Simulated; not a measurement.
Repeaters on a long line.

k repeaters of size h (resistance R0/h, input and output capacitance h C0 each) cut the line into k parts: t = k [0.69 (R0/h)(c Lr/k + 2 h C0) + 0.38 r c (Lr/k)^2 + 0.69 r (Lr/k) h C0]. The best size is h = sqrt(R0 c/(r C0)) for any k. Switched capacitance c Lr + 2 k h C0.

Values chosen for this exercise:
```
symbol  value  unit                               meaning
R0       9000   ohm         resistance of a unit repeater
C0       0.15    fF  input capacitance of a unit repeater
Lr       2400    um               length of the long line
```

r = 86.3140 ohm/um
c = 0.0333929 fF/um

The same in every row: best h = 4.818.

Repeaters on a long line:

| k | t at best h (ps) | t at h/2 (ps) | capacitance at best h (fF) | capacitance at h/2 (fF) |
|---|---|---|---|---|
| 1 | 6517 | 6569 | 81.59 | 80.87 |
| 9 | 924.3 | 976.0 | 93.15 | 86.65 |
| 17 | 609.4 | 661.0 | 104.7 | 92.43 |
| 29 | 478.2 | 529.8 | 122.1 | 101.1 |
| 44 | 431.9 | 483.6 | 143.7 | 111.9 |
| 58 | 423.4 | 475.1 | 164.0 | 122.1 |
| 81 | 435.4 | 487.0 | 197.2 | 138.7 |
| 116 | 477.1 | 528.7 | 247.8 | 164.0 |
| 175 | 568.7 | 620.3 | 333.1 | 206.6 |

The delay goes from 6520 through a minimum of 423 (at k = 58 among the rows listed) to 569 ps; the continuous optimum is k = Lr sqrt(0.38 r c/(1.38 R0 C0)) = 58.2. At the best row, halving their size costs 12.2 % in delay and saves 25.6 % of the switched capacitance.

A small program, about 0.01 s, one thread, Intel Xeon 2.30GHz (shared host): `OMP_NUM_THREADS=1 python calculate.py 2100112 2100113 out.jsonl`
